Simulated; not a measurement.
Changing the depletion charge N_d: low-temperature mobility of a two-dimensional electron gas with static screening. Computed by a small Python program. Command: `OMP_NUM_THREADS=1 python calculate.py 3007377 3007378 out.jsonl twodeg sweep`. One thread of a shared host (Intel(R) Xeon(R) Processor @ 2.30GHz), about 0.03 s of CPU time with the checks.

One subband is filled, the gas is degenerate and scatters at the Fermi circle; one permittivity serves on both sides of the interface. All formulas are in SI units, masses times m_0. Piezoelectric and polar phonons are left out, and n_s is taken as set by a gate, independent of N_i.

Inputs (values chosen for the exercise, modelled on a GaAs heterojunction):
```
quantity                                        value    unit
in-plane mass m                                0.0664     m_0
mass across the layer m_z                      0.0679     m_0
permittivity eps                                 12.8       -
valley degeneracy g_v                               1       -
sheet density n_s                             5.1e+11  1/cm^2
roughness height Delta                           0.43      nm
correlation length Lambda                         3.3      nm
remote charge density N_i                       2e+10  1/cm^2
distance d of the charges from the interface       12      nm
density rho                                      5320  kg/m^3
sound velocity v_l                               5130     m/s
deformation potential D_A                          10      eV
temperature T                                      10       K
```

Wave function: Fang-Howard. Roughness spectrum: exponential.

Constants: m_0 = 9.1093837015e-31 kg; e = 1.602176634e-19 C; eps_0 = 8.8541878128e-12 F/m; hbar = 1.054571817e-34 J s; k_B = 1.380649e-23 J/K.

Method:
- k_F = sqrt(2 pi n_s/g_v); E_F = hbar^2 k_F^2/(2 m); q_TF = g_v m e^2/(2 pi eps eps_0 hbar^2); Fang-Howard parameter b = [12 m_z e^2 (N_d + 11 n_s/32)/(eps eps_0 hbar^2)]^(1/3), mean depth 3/b; effective field F = e (N_d + n_s/2)/(eps eps_0).
- Form factors with u = q/b: screening G(q) = [1 + 9u/8 + 3u^2/8]/(1 + u)^3, remote charge P(q) = exp(-q d)/(1 + u)^3. Dielectric function eps(q) = 1 + q_TF G(q)/q, with q = 2 k_F sin(theta/2).
- Roughness: <|U|^2> = (e F)^2 S(q), S = pi Delta^2 Lambda^2/(1 + q^2 Lambda^2/2)^(3/2).
- 1/tau_t = (m/(pi hbar^3)) int_0^pi (1 - cos theta) <|U|^2>/eps(q)^2 dtheta; the quantum rate 1/tau_q drops the factor (1 - cos theta); 200 Gauss-Legendre points in s with theta = pi s^2, s from 0 to 1; mu = e tau_t/m.
- Remote charges: <|U|^2> = N_i [e^2 P(q)/(2 eps eps_0 q)]^2.
- Unscreened deformation potential in equipartition: 1/tau = m D_A^2 k_B T I/(rho v_l^2 hbar^3), I = int |psi|^4 dz = 3 b/16 for the Fang-Howard function (used for both wave-function options); mu = e tau/m. Bloch-Grueneisen temperature T_BG = 2 hbar v_l k_F/k_B.
- At the Fermi circle the rates add, so 1/mu is the sum; sheet resistance 1/(n_s e mu); mean free path hbar k_F mu/e; the quantum time adds the rates 1/tau_q, with the isotropic acoustic rate e/(m mu).

One run for each value; columns: (1) depletion charge N_d (1/cm^2); (2) roughness mobility (cm^2/(V s)); (3) mean depth (nm); (4) acoustic mobility (cm^2/(V s)); (5) effective field F (MV/cm); (6) mobility mu (cm^2/(V s)); (7) remote-charge mobility (cm^2/(V s)):
```
(1)              (2)     (3)         (4)      (5)         (6)         (7)
1.00e+10  6.3013e+05  9.8780  3.5630e+06  0.03746  5.0989e+05  1.0688e+07
2.30e+10  5.7590e+05  9.6573  3.4834e+06  0.03930  4.7202e+05  1.0521e+07
5.10e+10  4.8076e+05  9.2413  3.3333e+06  0.04326  4.0355e+05  1.0208e+07
1.20e+11  3.2761e+05  8.4569  3.0504e+06  0.05301  2.8702e+05  9.6279e+06
2.60e+11  1.7974e+05  7.4308  2.6803e+06  0.07280  1.6531e+05  8.8906e+06
5.90e+11  7.0196e+04  6.1568  2.2208e+06  0.11946  6.7471e+04  8.0078e+06
1.30e+12  2.1960e+04  4.9470  1.7844e+06  0.21983  2.1628e+04  7.2024e+06
3.00e+12  5.3473e+03  3.8316  1.3820e+06  0.46015  5.3223e+03  6.4878e+06
```

Over the rows, roughness mobility (cm^2/(V s)) falls from 630000 to 5350 (exponent d ln y / d ln x -0.11 between the first rows and -1.7 between the last); mean depth (nm) falls from 9.88 to 3.83 (exponent d ln y / d ln x -0.027 between the first rows and -0.31 between the last); acoustic mobility (cm^2/(V s)) falls from 3.56e6 to 1.38e6 (exponent d ln y / d ln x -0.027 between the first rows and -0.31 between the last). Depletion charge adds to the field in full, the gas itself by half; it thins the layer, which raises int |psi|^4 dz and with it the phonon rate.

Caution (all rows): T is below the Bloch-Grueneisen temperature T_BG, so equipartition fails: the acoustic mobility is only a lower bound and the acoustic share of 1/mu is overstated.
